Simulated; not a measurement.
# Changing the temperature T

Model: Ellingham lines: oxide stability, oxygen pressures, gas ratios and reactions at interfaces. Computed by a small Python program. Command: `OMP_NUM_THREADS=1 python calculate.py 3009211 3009212 out.jsonl elling sweep`. One thread of a shared host (Intel(R) Xeon(R) Processor @ 2.30GHz), about 0.01 s of CPU time with the checks.

dG = dH - T dS with constant dH and dS, pure solids at unit activity unless said otherwise, pressures in bar. The gas reaction is 2 H2 + O2 -> 2 H2O. Melting, changes of phase, lower oxides and carbides, which would bend or add lines, are left out.

Inputs (values chosen for the exercise, modelled on Cr2O3 (oxide 1) and SiO2 (oxide 2)):
```
quantity,value,unit
dH of oxide 1,-752.8,kJ/mol O2
dS of oxide 1,-168,J/(mol K)
dH of oxide 2,-911.9,kJ/mol O2
dS of oxide 2,-172,J/(mol K)
dH of the gas reaction,-492,kJ/mol O2
dS of the gas reaction,-110,J/(mol K)
"metal atoms per O2 in oxide 1, n",1.333333,-
activity of metal 1 in an alloy,0.093,-
"gas ratio supplied, reducing over oxidising",3700,-
dH of 2 C + O2 -> 2 CO,-223,kJ/mol O2
dS of 2 C + O2 -> 2 CO,175,J/(mol K)
```

Reactions per mole of O2: 4/3 Cr + O2 -> oxide 1; Si + O2 -> oxide 2. Gas buffer: H2/H2O.

Constants: R = 8.314462618 J/(mol K).

Method:
- dG = dH - T dS; metal and oxide coexist at log10 p(O2) = dG/(R T ln 10).
- Metal 2 + oxide 1 -> metal 1 + oxide 2 has dG_x = dG_2 - dG_1 per mole of O2 moved. With metal 1 dissolved at activity a the reaction gains n R T ln a; it is at equilibrium for log10 a* = -dG_x/(n R T ln 10). The lines cross at T_x = (dH_2 - dH_1)/(dS_2 - dS_1).
- log10 p(O2) of the gas = dG_gas/(R T ln 10) - 2 log10(ratio); an oxide is in equilibrium with the ratio log10 r* = (dG_gas - dG_oxide)/(2 R T ln 10).
- With r* the gas ratio in equilibrium with oxide 1 (a higher ratio reduces it), r* = ratio at T_r = (dH_gas - dH_1)/(dS_gas - dS_1 + 2 R ln ratio), given only if between 300 and 2500 K. Carbon reduces oxide 1 at 1 bar of CO above T_C = (dH_C - dH_1)/(dS_C - dS_1); log10 p(CO) at T = (dG_1 - dG_C)/(2 R T ln 10).

One run for each value:
```
temperature T (K),log10 p(O2) of oxide 1,log10 p(O2) of oxide 2,log10 p(O2) of the gas,log10 r* of oxide 1,log10 a*,log10 p(CO)
500,-69.868,-86.279,-52.789,12.108,12.309,-18.715
638,-52.857,-65.674,-41.671,9.161,9.613,-12.730
912,-34.340,-43.244,-29.569,5.954,6.677,-6.214
1050,-28.674,-36.379,-25.866,4.972,5.779,-4.220
1190,-24.268,-31.043,-22.986,4.209,5.081,-2.669
1320,-21.014,-27.101,-20.860,3.645,4.565,-1.524
1460,-18.157,-23.640,-18.993,3.150,4.112,-0.519
1600,-15.801,-20.786,-17.453,2.742,3.739,0.310
```

Give the missing row, temperature T (K) = 775.

Computed row; columns: (1) temperature T (K); (2) log10 p(O2) of oxide 1; (3) log10 p(O2) of oxide 2; (4) log10 p(O2) of the gas; (5) log10 r* of oxide 1; (6) log10 a*; (7) log10 p(CO):
```
(1)      (2)      (3)      (4)    (5)    (6)     (7)
775  -41.962  -52.476  -34.551  7.274  7.886  -8.896
```

Interpolating between the two neighbouring rows (linearly) misses most in log10 p(CO), by 6.5 %. Over the rows, log10 p(O2) of oxide 1 rises from -69.9 to -15.8; log10 p(O2) of oxide 2 rises from -86.3 to -20.8; log10 p(O2) of the gas rises from -52.8 to -17.5. Against 1/T, log10 p(O2) of oxide 1 is a straight line of slope dH/(R ln 10) = -39320 K.

Extremes, crossings and ranges named in words are read from the listed rows.
